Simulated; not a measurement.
From one set of inputs to another, one input at a time: photoconductance decay in a wafer: bulk and surface recombination modes, and iron detection by pair splitting. Computed by a small Python program. Command: `OMP_NUM_THREADS=1 python calculate.py 3110213 3110214 out.jsonl pcd ladder`. One thread of a shared host (Intel(R) Xeon(R) Processor @ 2.30GHz), about 0.04 s of CPU time with the checks.

Both faces of the wafer have the same S; injection is low and all coefficients are constant. x runs from -W/2 to W/2.

The inputs printed are set A. Inputs not listed in the table keep their values of set A, so the rows need not describe a real material.

Inputs (values chosen for the exercise, modelled on p-type silicon): thickness W = 525 micrometre; diffusivity D = 20.2 cm^2/s; bulk lifetime tau_b without iron = 170 microsecond; surface recombination velocity S = 350 cm/s; iron density [Fe] = 1.4e+10 1/cm^3; electron cross section of Fe_i = 5.8e-15 cm^2; effective electron cross section of FeB = 3.2e-16 cm^2; thermal velocity v_th = 1.1e+07 cm/s; boron density N_A = 1.2e+16 1/cm^3; storage temperature T = 310 K.

Constants: k_B = 8.617333262e-05 eV/K.

Method:
- Even modes cos(a x) obey b tan b = S W/(2 D) with b = a W/2, odd modes sin(a x) obey -b cot b = S W/(2 D); each decays at the rate 1/tau_b + D a^2.
- tau_eff is the decay time of the first mode. The surface time is 1/(D a^2) of that mode; shortcuts for it are W/(2 S), W^2/(pi^2 D) and their sum, whose error is sum/surface time - 1.
- Low-injection rates add: 1/tau = 1/tau_eff + v_th sigma [Fe], with sigma of FeB before and of Fe_i after the pairs are split; [Fe] = C (1/tau_after - 1/tau_before), C = 1/(v_th (sigma_i - sigma_FeB)); a 1 % change needs about [Fe] = 0.01 C/tau_eff. The value for FeB is an effective one that includes re-emission from its level.
- Association time tau_a = 5.7e5 (T/N_A) exp(0.66 eV/(k_B T)) s with T in K and N_A in 1/cm^3 (an empirical form); the unpaired share is exp(-t/tau_a).

Each row keeps all changes above it:
```
input moved                                        from       to  tau_eff (microsecond)  lifetime after splitting (microsecond)  tau_a (min)
set A                                                 -        -                 57.409                                  54.609       13.175
thickness W (micrometre)                            525      300                 36.593                                  35.435       13.175
iron density [Fe] (1/cm^3)                      1.4e+10  1.8e+12                 36.593                                   7.034       13.175
bulk lifetime tau_b without iron (microsecond)      170     2900                 45.893                                   7.319       13.175
electron cross section of Fe_i (cm^2)           5.8e-15  8.2e-15                 45.893                                   5.430       13.175
effective electron cross section of FeB (cm^2)  3.2e-16  4.9e-16                 45.893                                   5.430       13.175
diffusivity D (cm^2/s)                             20.2     30.1                 44.678                                   5.413       13.175
surface recombination velocity S (cm/s)             350    52000                  3.264                                   2.133       13.175
```

tau_eff goes from 57.4 to 3.26, a factor 0.0569 in all. The largest single move comes from surface recombination velocity S (a factor 0.0731). Lifetime after splitting goes from 54.6 to 2.13, a factor 0.0391 in all. The largest single move comes from iron density [Fe] (a factor 0.199). The single moves hold for this order of the switches; the total does not depend on the order.

Extremes, crossings and ranges named in words are read from the listed rows.
